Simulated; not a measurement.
Diffusion-limited precipitation (Ham) of oxygen in silicon, with curvature and internal gettering: one step, computed by a small program.

N equal spheres grow from a supersaturated solution; each draws the steady flux of an isolated sphere, and the matrix concentration C falls as they grow.

Task: Solubility, diffusivity and critical radius. C* and D are prefactor x exp(-energy/(k_B T)); S = C0/C*; capillary length l = 2 gamma/(C_p k_B T); critical radius r_c = l/ln S (strain ignored). Temperatures in kelvin are T(C) + 273.15.

Inputs (values chosen for the exercise, modelled on interstitial oxygen and iron in Czochralski silicon): oxygen concentration C0 = 8.9e+17 1/cm^3; solubility prefactor = 1e+23 1/cm^3; solubility energy = 1.52 eV; diffusion prefactor = 0.15 cm^2/s; diffusion energy = 2.54 eV; oxygen density in the precipitate C_p = 4.6e+22 1/cm^3; interface energy gamma = 0.52 J/m^2; temperature T = 1100 C.

Constants: k_B = 8.617333262e-05 eV/K; k_B = 1.380649e-23 J/K.

Give: solubility C*; diffusivity D; supersaturation S; capillary length l; critical radius r_c.

Result:

solubility C* = 2.6378e+17 1/cm^3

diffusivity D = 7.1401e-11 cm^2/s

supersaturation S = 3.3740

capillary length l = 1.1925 nm

critical radius r_c = 0.98064 nm

Timing: the run behind this took 0.11 s (wall time) on one thread of Intel Xeon at 2.3 GHz. The host was shared, so the time is rough.
